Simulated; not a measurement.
# Changing the pressure p

Model: gas equilibrium in the Si-H-Cl system over solid silicon: deposition, etching and selectivity. Computed by a small Python program. Command: `OMP_NUM_THREADS=1 python calculate.py 3003152 3003153 out.jsonl sicl sweep`. One thread of a shared host (Intel(R) Xeon(R) Processor @ 2.30GHz), about 0.3 s of CPU time with the checks.

Ideal gas over pure silicon; species H2, HCl, SiCl4, SiHCl3, SiH2Cl2, SiCl2; Cl2 and SiH4 are negligible. Pressures in bar.

Inputs (values chosen for the exercise, modelled on the Si-H-Cl system):
```
quantity,value,unit
temperature T,1430,K
source per H2 in the feed y_s,0.0021,-
HCl per H2 in the feed y_h,0.02,-
start: log10 p(HCl)/bar,-1.5,-
largest number of steps,60,-
```

Silicon source: SiCl4.

dH of formation from Si, H2, Cl2 (kJ/mol): HCl -94.09, SiCl4 -657, SiHCl3 -499.3, SiH2Cl2 -324.6, SiCl2 -170.6

dS of formation (J/(mol K)): HCl 6.17, SiCl4 -126, SiHCl3 -101, SiH2Cl2 -93, SiCl2 35.5

Constants: R = 8.314462618 J/(mol K).

Method:
- Per H2: Cl = 4 y_s + y_h, H = 2 + y_h, Si = y_s. Cl/H is conserved; Si/Cl is not.
- K_i = exp[-(dH_i - T dS_i)/(R T)]. Eliminating Cl2 with HCl, a species SiH_a Cl_c has p = K_i K_HCl^(-c) p(HCl)^c p(H2)^((a - c)/2) =: Q_i p(HCl)^c p(H2)^((a - c)/2).
- Two unknowns: for a trial p(HCl), p(H2) follows from the sum of pressures = p; the residual is r = log10[(sum c p)/(2 p(H2) + sum a p)] - log10(Cl/H), the sums running over all species with c chlorine and a hydrogen atoms, HCl included.
- Newton steps in log10 p(HCl) with a backward difference of 1e-6; where no p(H2) fits (a dash) the trial is lowered by 0.5 and later steps stay below it, by halving; the larger root for p(H2) is taken; stop at |r| < 1e-10.
- (Si/Cl) in equilibrium = sum of silicon species/(sum c p). Yield = 1 - (Si/Cl)eq/(Si/Cl)feed: positive for deposition, negative for etching. The feed is at the boundary when y_s/(Cl per H2) equals the equilibrium ratio.

One run for each value:
```
pressure p (bar),equilibrium yield,Si/Cl in equilibrium,share of chlorine as HCl
0.003,-0.02474,0.07577,0.84837
0.008,-0.02608,0.07587,0.84802
0.022,-0.02982,0.07615,0.84707
0.058,-0.03935,0.07685,0.84464
0.16,-0.06558,0.07879,0.83797
0.42,-0.12796,0.08341,0.82220
1.1,-0.26739,0.09372,0.78748
3,-0.54873,0.11452,0.71955
```

Over the rows, equilibrium yield falls from -0.0247 to -0.549; Si/Cl in equilibrium rises from 0.0758 to 0.115 (exponent d ln y / d ln x 0.0013 between the first rows and 0.20 between the last); share of chlorine as HCl falls from 0.848 to 0.720 (exponent d ln y / d ln x -4.1e-4 between the first rows and -0.090 between the last). Deposition from the tetra- and trichloride makes more gas molecules than it uses, so low pressure favours it; 2 HCl + Si = SiCl2 + H2 keeps the number and does not respond.
